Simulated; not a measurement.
Hydrogen passivation and dissociation of interface defects with a spread of activation energies: one step, computed by a small program.

All defects start passivated and lose hydrogen by HP -> P + H; no hydrogen is supplied. Activation energies are normally distributed.

Problem. A five-point average. b = k_d0 exp(-E_d/k_B T); the active share of one kind of site is 1 - exp(-b t). Gauss-Hermite nodes for a unit normal variable, z = 0, +/-1.355626, +/-2.856970 with weights 0.533333, 0.222076, 0.011257; the energy is E_d + s_d z.

Inputs (values chosen for the exercise, close to those used for dangling bonds at Si/SiO2):
```
quantity                        value  unit
mean dissociation energy E_d     2.63    eV
spread s_d                      0.042    eV
prefactor k_d0                3.7e+12   1/s
anneal temperature T              640     K
anneal time t                     270     s
```

Ambient: vacuum.

Constants: k_B = 8.617333262e-05 eV/K.

Give: Nodes; active share, five points.

Solution.

Nodes:
```
z            weight  energy (eV)  rate (1/s)  active share
-2.856970  0.011257       2.5100  6.3499e-08    1.7144e-05
-1.355626  0.222076       2.5731  2.0240e-08    5.4649e-06
0.000000   0.533333       2.6300  7.2088e-09    1.9464e-06
1.355626   0.222076       2.6869  2.5675e-09    6.9322e-07
2.856970   0.011257       2.7500  8.1839e-10    2.2097e-07
```

active share, five points = 2.6011e-06

Time and hardware: the run behind this needed 0.01 s of wall time on one thread of Intel Xeon at 2.3 GHz. The host was shared with other jobs.
